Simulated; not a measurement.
Changing the wafers processed: speciation in dilute and buffered hydrofluoric acid, oxide etch rate and bath loading. Computed by a small Python program. Command: `OMP_NUM_THREADS=1 python calculate.py 3120775 3120776 out.jsonl hfetch sweep`. One thread of a shared host (Intel(R) Xeon(R) Processor @ 2.30GHz), about 0.01 s of CPU time with the checks.

Concentrations stand for activities, NH4+ and Cl- are spectators, and water ionisation is neglected. H, F and HF2 denote the ions H+, F- and HF2-. The base temperature is 298 K.

Inputs (values chosen for the exercise, of the order of those for thermal oxide at room temperature):
```
quantity,value,unit
HF added,0.25,mol/L
NH4F added,0.95,mol/L
HCl added,0,mol/L
K1 = [H][F]/[HF],0.000668,mol/L
K2 = [HF2]/([HF][F]),3.43,L/mol
K3 = [H2F2]/[HF]^2,2.52,L/mol
rate constant of neutral HF k_a,11,nm L/(min mol)
rate constant of HF2 k_b,52,nm L/(min mol)
activation energy,0.37,eV
temperature error,1.4,K
oxide removed per wafer,2.5,nm
wafer diameter,30,cm
bath volume,40,L
```

Constants: k_B = 8.617333262e-05 eV/K.

Method:
- Fluoride balance: [HF] + [F] + 2 [HF2] + 2 [H2F2] = HF added + NH4F added. Acid balance: [H] + [HF] + [HF2] + 2 [H2F2] = HF added + HCl added. For a trial [H], [HF] = [H][F]/K1, and the fluoride balance is a quadratic in [F].
- The root is refined to 1e-13 in pH = -log10 [H].
- Rate = k_a ([HF] + 2 [H2F2]) + k_b [HF2], an empirical two-term form.
- Time = oxide/rate; a temperature error changes the rate by exp((E_a/k_B)(1/298 - 1/(298 + error))) - 1.
- Loading: SiO2 + 6 HF -> 2 H + SiF6(2-) + 2 H2O. With y mol/L of oxide dissolved, 6 y of fluoride is bound and 4 y of acid is used up: the balances use fluoride - 6 y and acid - 4 y. y = wafers x area x thickness x 0.03745 mol/cm^3/volume, one face of each wafer.

One run for each value:
```
wafers processed,change of the rate (%),pH after loading,oxide dissolved y (mmol/L)
10,-2.483e-03,4.273,1.654e-03
30,-7.450e-03,4.273,4.963e-03
100,-2.483e-02,4.273,1.654e-02
300,-7.450e-02,4.273,4.963e-02
1000,-2.484e-01,4.274,1.654e-01
3000,-7.453e-01,4.276,4.963e-01
10000,-2.487e+00,4.284,1.654e+00
```

Describe the trends.

Over the rows, change of the rate (%) falls from -0.00248 to -2.49 (exponent d ln y / d ln x about 1.0 throughout); pH after loading rises from 4.273 to 4.284; oxide dissolved y (mmol/L) rises from 0.00165 to 1.65 (exponent d ln y / d ln x about 1.0 throughout).

Caution (all rows): at ionic strengths above about 0.5 mol/L activities differ much from concentrations, so pH and rates are only indicative.
